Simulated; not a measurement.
# Photoconductance decay in a wafer: bulk and surface recombination modes, and iron detection by pair splitting, step by step

A worked calculation. Computed by a small Python program that keeps every step. Command: `OMP_NUM_THREADS=1 python calculate.py 3113149 3113150 out.jsonl pcd walk`. One thread of a shared host (Intel(R) Xeon(R) Processor @ 2.30GHz), about 0.01 s of CPU time with the checks. Intermediate numbers are printed to about 5 digits and carried at full precision; extremes and crossings named in words are read from the listed rows.

Both faces of the wafer have the same S; injection is low and all coefficients are constant. x runs from -W/2 to W/2.

Inputs (values chosen for the exercise, modelled on p-type silicon):

| quantity | value | unit |
|---|---|---|
| thickness W | 775 | micrometre |
| diffusivity D | 28.3 | cm^2/s |
| bulk lifetime tau_b without iron | 1100 | microsecond |
| surface recombination velocity S | 2000 | cm/s |
| absorption coefficient alpha | 3900 | 1/cm |
| iron density [Fe] | 2.5e+12 | 1/cm^3 |
| electron cross section of Fe_i | 1.2e-14 | cm^2 |
| effective electron cross section of FeB | 6.5e-16 | cm^2 |
| thermal velocity v_th | 1.1e+07 | cm/s |
| boron density N_A | 3e+15 | 1/cm^3 |
| storage temperature T | 298 | K |

Constants: k_B = 8.617333262e-05 eV/K.

## Newton steps for the first mode

h = S W/(2 D). Solve f(b) = b sin b - h cos b = 0 from b = (pi/2) sqrt(h/(h + pi^2/4)), with f'(b) = (1 + h) sin b + b cos b; four steps.

h = 2.7385

Steps:

| step | b | residual f(b) |
|---|---|---|
| 0 | 1.1393 | -1.1055e-01 |
| 1 | 1.1678 | 3.6384e-04 |
| 2 | 1.1677 | 3.4175e-09 |
| 3 | 1.1677 | 0 |
| 4 | 1.1677 | 0 |

## Decay rates of the even modes

Even modes cos(a x) obey b tan b = S W/(2 D) with b = a W/2, odd modes sin(a x) obey -b cot b = S W/(2 D); each decays at the rate 1/tau_b + D a^2.

The first four even modes: b, surface rate and decay time:

| n | b_n | surface rate D a^2 (1/s) | decay time (microsecond) |
|---|---|---|---|
| 0 | 1.1677 | 2.5700e+04 | 37.581 |
| 1 | 3.7698 | 2.6785e+05 | 3.721 |
| 2 | 6.6726 | 8.3915e+05 | 1.190 |
| 3 | 9.6999 | 1.7733e+06 | 0.564 |

## Effective lifetime

tau_eff is the decay time of the first mode. The surface time is 1/(D a^2) of that mode; shortcuts for it are W/(2 S), W^2/(pi^2 D) and their sum, whose error is sum/surface time - 1.

tau_eff = 37.581 microsecond

surface time = 38.911 microsecond

W/(2 S) = 19.375 microsecond

W^2/(pi^2 D) = 21.504 microsecond

error of the sum = 5.0578 %

tau_eff/tau_b = 0.034165

tau_eff is only 0.034 of tau_b, so it understates the bulk lifetime.

## Weights of the modes

Light from one face makes n(x, 0) proportional to exp(-alpha (x + W/2)). Only even modes carry the thickness average: weight c_n = [sin b/b] int n cos(a x) dx / (int cos^2(a x) dx x mean n), with int exp(-alpha (x + W/2)) cos(a x) dx = [alpha cos b (1 - E) + a sin b (1 + E)]/(alpha^2 + a^2), E = exp(-alpha W), and int cos^2 = W/2 + sin(2 b)/(2 a).

weights c_0 to c_5: 0.48062  0.22793  0.10163  0.05323  0.03191  0.02102

## The decay curve

Mean density = sum_n c_n exp(-t/tau_n) over 60 modes; the local decay time is -1/(d ln n/dt).

Decay:

| t / (W^2/(pi^2 D)) | t (microsecond) | mean density/start | local decay time (microsecond) |
|---|---|---|---|
| 0.02 | 0.430 | 0.78611 | 3.608 |
| 0.05 | 1.075 | 0.68818 | 6.189 |
| 0.10 | 2.150 | 0.59968 | 9.567 |
| 0.20 | 4.301 | 0.50316 | 15.230 |
| 0.50 | 10.752 | 0.37372 | 28.698 |
| 1.00 | 21.504 | 0.27191 | 36.716 |
| 2.00 | 43.008 | 0.15304 | 37.577 |

The local decay time goes from 3.61 to 37.6 microsecond against tau_eff = 37.6. Early on higher modes speed the decay, so a fit must start late.

## Iron from pair splitting

Low-injection rates add: 1/tau = 1/tau_eff + v_th sigma [Fe], with sigma of FeB before and of Fe_i after the pairs are split; [Fe] = C (1/tau_after - 1/tau_before), C = 1/(v_th (sigma_i - sigma_FeB)); a 1 % change needs about [Fe] = 0.01 C/tau_eff. The value for FeB is an effective one that includes re-emission from its level.

lifetime with pairs = 22.480 microsecond

lifetime after splitting = 2.8042 microsecond

factor C = 8.0096e+12 microsecond/cm^3

drop of the lifetime = 87.526 %

[Fe] for a 1 % change at this tau_eff = 2.1313e+09 1/cm^3

The other recombination paths cancel in the difference of rates, but they set how large the change is: 88 % is easy to see.

## Pairs form again

Association time tau_a = 5.7e5 (T/N_A) exp(0.66 eV/(k_B T)) s with T in K and N_A in 1/cm^3 (an empirical form); the unpaired share is exp(-t/tau_a).

tau_a = 137.01 min

time until 5 % have paired = 421.65 s

time until 99 % have paired = 10.516 h

Checks made by the program: Newton steps against bracketing (relative difference below 1e-10); sum of 400 weights (relative difference 7e-06).
